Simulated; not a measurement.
From one set of inputs to another, one input at a time: electron mobility of a polar semiconductor by Rode's iterative solution of the Boltzmann equation. Computed by a small Python program. Command: `OMP_NUM_THREADS=1 python calculate.py 3028403 3028404 out.jsonl rode ladder`. One thread of a shared host (Intel(R) Xeon(R) Processor @ 2.30GHz), about 0.03 s of CPU time with the checks.

The distribution is f(E) + e F l(E) (-df/dE) cos(theta) for a weak field F, theta counted from the force; l(E) is a mean free path. Elastic processes enter by their momentum rate, polar optical phonons by out- and in-scattering terms. One valley only: where upper valleys lie close, measured mobilities are lower. The density n is prescribed, even where a narrow-gap material would have more intrinsic carriers.

The inputs printed are set A. Set A is modelled on AlN; the values taken over come from a set modelled on InP. Inputs not listed in the table keep their values of set A, so the rows need not describe a real material.

Inputs (values chosen for the exercise, modelled on AlN):

| quantity | value | unit |
|---|---|---|
| effective mass m | 0.322 | m_0 |
| non-parabolicity alpha | 0.11 | 1/eV |
| static permittivity eps_s | 8.5 | - |
| high-frequency permittivity eps_inf | 4.6 | - |
| density rho | 3260 | kg/m^3 |
| sound velocity v_l | 11300 | m/s |
| acoustic deformation potential D_A | 9.4 | eV |
| optical phonon energy hbar w | 112 | meV |
| piezoelectric coupling K | 0.1 | - |
| electron density n | 2.1e+16 | 1/cm^3 |
| compensation ratio C | 0 | - |
| temperature T | 350 | K |
| grid points per phonon energy s | 10 | - |
| iteration cap | 200 | - |

Band: Kane. Elastic processes: acoustic, piezoelectric, impurity.

Constants: k_B = 8.617333262e-05 eV/K; m_0 = 9.1093837015e-31 kg; e = 1.602176634e-19 C; hbar = 1.054571817e-34 J s; eps_0 = 8.8541878128e-12 F/m; k_B = 1.380649e-23 J/K; hbar = 6.582119569e-16 eV s.

Method:
- Kane band: hbar^2 k^2/(2 m) = E (1 + alpha E), speed v = hbar k/(m (1 + 2 alpha E)), states per spin, volume and energy g(E) = m k (1 + 2 alpha E)/(2 pi^2 hbar^2); overlap factors are set to 1. Masses are multiplied by m_0 and all formulas are in SI units.
- The reduced Fermi level eta = E_F/(k_B T) solves n = 2 Z int g f dE with f = 1/(1 + exp(x - eta)) (Z = 1 unless valleys are given); screening length L_s = sqrt(eps_s eps_0 k_B T/(e^2 dn/deta)), dn/deta = 2 Z int g f (1 - f) dE.
- Integrals over x = E/(k_B T) use 160 Gauss-Legendre points in u = sqrt(x) from 0 to sqrt(max(eta, 0) + 32).
- N_I = n (1 + C)/(1 - C).
- Phonon occupation N_q = 1/(exp(hbar w/(k_B T)) - 1).
- Acoustic deformation potential (elastic, equipartition, absorption and emission together): 1/tau = 2 pi k_B T D_A^2 g(E)/(hbar rho v_l^2).
- Piezoelectric (elastic, unscreened, momentum relaxation): 1/tau = e^2 K^2 k_B T m (1 + 2 alpha E)/(2 pi eps_s eps_0 hbar^3 k), with alpha = 0 for a parabolic band.
- Singly charged impurities, momentum relaxation: 1/tau = N_I e^4 m (1 + 2 alpha E) Phi/(8 pi (eps_s eps_0)^2 hbar^3 k^3), with alpha = 0 for a parabolic band.
- Brooks-Herring: Phi = ln(1 + b) - b/(1 + b), b = 4 k^2 L_s^2.
- Polar optical, unscreened: W = e^2 w (1/eps_inf - 1/eps_s) m (1 + 2 alpha E') ln|(k + k')/(k - k')| / (4 pi eps_0 hbar^2 k), times N_q for absorption (E' = E + hbar w) and N_q + 1 for emission (E' = E - hbar w > 0), with alpha = 0 for a parabolic band; mean cosine of the angle <cos> = (k^2 + k'^2)/(2 k k') - 1/ln|(k + k')/(k - k')|.
- Energy grid E_j = (j + 1/2) hbar w/s, j = 0, 1, ..., up to (max(eta, 0) + 18) k_B T, so that E_j +/- hbar w are grid points; l = 0 beyond the grid; integrals are sums times the spacing.
- With f' = f(E'): out-scattering S_o = sum over absorption and emission of W (1 - f')/(1 - f); nu = sum of elastic rates; the in-scattering weights are c+ = W_abs <cos> (1 - f')/(1 - f) for E' = E + hbar w and c- likewise for emission.
- Iteration: l_new(E) = [v(E) + c+ l(E + hbar w) + c- l(E - hbar w)]/(nu + S_o), from l = 0.
- mu = e sum g v l f (1 - f) / (3 k_B T sum g f) over the grid; stop when mu changes by less than 1e-8 of itself.
- Self-energy RTA: l = v/(nu + S_o), the first iteration. Momentum RTA: l = v/(nu + S_o - c+ v(E + hbar w)/v - c- v(E - hbar w)/v), listed only where the denominator is positive on the whole grid. The polar-only value solves the same system with nu = 0; the elastic value takes l = v/nu.

Each row keeps all changes above it:

| input moved | from | to | mobility mu (cm^2/(V s)) | elastic mobility (cm^2/(V s)) | self-energy RTA mobility (cm^2/(V s)) |
|---|---|---|---|---|---|
| set A | - | - | 617.8 | 1682 | 530.0 |
| effective mass m (m_0) | 0.322 | 0.079 | 5126.4 | 17341 | 4343.5 |
| non-parabolicity alpha (1/eV) | 0.11 | 0.82 | 4150.9 | 14327 | 3540.5 |
| piezoelectric coupling K | 0.1 | 0.013 | 4725.4 | 21988 | 3974.7 |
| optical phonon energy hbar w (meV) | 112 | 43.2 | 780.8 | 22194 | 458.3 |
| temperature T (K) | 350 | 250 | 1446.1 | 21386 | 981.0 |
| sound velocity v_l (m/s) | 11300 | 4980 | 1392.5 | 11853 | 954.7 |
| static permittivity eps_s | 8.5 | 12.5 | 1131.2 | 16129 | 761.2 |

Which inputs carry the difference?

Mobility mu goes from 618 to 1130, a factor 1.83 in all. The largest single move comes from effective mass m (a factor 8.30), and optical phonon energy hbar w works against it (a factor 0.165). Elastic mobility goes from 1680 to 16100, a factor 9.59 in all. The largest single move comes from effective mass m (a factor 10.3), and sound velocity v_l works against it (a factor 0.554). Self-energy RTA mobility goes from 530 to 761, a factor 1.44 in all. The largest single move comes from optical phonon energy hbar w (a factor 0.115), but it runs against the net change; the largest move in the direction of the net change is effective mass m (a factor 8.19). The single moves hold for this order of the switches; the total does not depend on the order.

Extremes, crossings and ranges named in words are read from the listed rows.
